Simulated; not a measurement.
# Interface traps by the conductance method, a continuum of levels, step by step

Computed by a small program: `OMP_NUM_THREADS=1 python calculate.py 2030037 2030038 out.jsonl`, one thread of a shared Intel Xeon 2.30GHz, about 0.01 s for the whole run. Printed values are rounded.

MOS capacitor on an n-type substrate; psi is the band bending, negative in depletion; only majority carriers are counted. The traps exchange electrons with the conduction band; their admittance lies in parallel with Cd, and that pair in series with Cox and Rs. w = 2 pi f.

Parameters, values chosen for the exercise; band and dielectric values close to those of silicon:
```
symbol,value,unit,meaning
T,300,K,temperature
eps_r,11.7,,relative permittivity
Nd,8.2e15,cm^-3,donor density
EOT,7.7,nm,equivalent oxide thickness
ps,-0.2,V,band bending psi
sn,2.1e-17,cm^2,capture cross-section for electrons
vth,2.2e7,cm/s,thermal velocity
Dit,2.2e11,cm^-2 eV^-1,interface trap density
Rs,0,ohm cm^2,series resistance times area
f,1900,Hz,signal frequency
```

Constants: q = 1.602176634e-19 C, kB = 1.380649e-23 J/K, Vt = kB T/q, eps0 = 8.8541878128e-14 F/cm where lengths are in cm. Results are converted to the units shown.

## Capacitances and time constant

Cox = 3.9 eps0/EOT, LD = sqrt(eps0 eps_r Vt/(q Nd)), u = psi/Vt, Cd = (eps0 eps_r/(sqrt(2) LD)) |exp(u) - 1|/sqrt(exp(u) - u - 1); ns = Nd exp(u); tau = 1/(sn vth ns), Cit = q Dit (Dit per eV).

Cox = 448.4589 nF/cm^2
Cd = 62.48150 nF/cm^2
ns = 3.580649e12 cm^-3
tau = 6.045000e-4 s
Cit = 35.24789 nF/cm^2

## Parallel conductance and capacitance

With x = w tau: Gp/w = Cit ln(1 + x^2)/(2 x), Cp = Cd + Cit arctan(x)/x.

x = 7.216552
Gp/w = 9.699691 nF/cm^2
Cp = 69.48122 nF/cm^2

The peak of Gp/w lies at x = 1.98 with the height 0.402 Cit; this frequency gives 0.275 Cit.

## What the bridge reads

Z = Rs + 1/(i w Cox) + 1/(Gp + i w Cp); the bridge reads 1/Z = Gm + i w Cm.

Cm = 60.29651 nF/cm^2
Gm/w = 7.269286 nF/cm^2

## Extraction from the readings

Ignoring Rs: Gp/w = w Cox^2 Gm/[Gm^2 + w^2 (Cox - Cm)^2].

extracted Gp/w = 9.699691 nF/cm^2

With Rs = 0 this returns Gp/w exactly.
